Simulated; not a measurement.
Gas equilibrium in the Si-H-Cl system over solid silicon: deposition, etching and selectivity: one step, computed by a small program.

Ideal gas over pure silicon; species H2, HCl, SiCl4, SiHCl3, SiH2Cl2, SiCl2; Cl2 and SiH4 are negligible. Pressures in bar.

Problem. Ratios in the feed. Per H2: Cl = 2 y_s + y_h, H = 2 + 2 y_s + y_h, Si = y_s. Cl/H is conserved; Si/Cl is not.

Inputs (values chosen for the exercise, modelled on the Si-H-Cl system): source per H2 in the feed y_s = 0.11; HCl per H2 in the feed y_h = 0.

Silicon source: SiH2Cl2.

Give: Cl/H; Si/Cl in the feed.

Solution.

Cl/H = 0.099099

Si/Cl in the feed = 0.5

The run behind this took 0.21 s (wall time) on one thread of Intel Xeon at 2.3 GHz. The host was shared, so the time is rough.
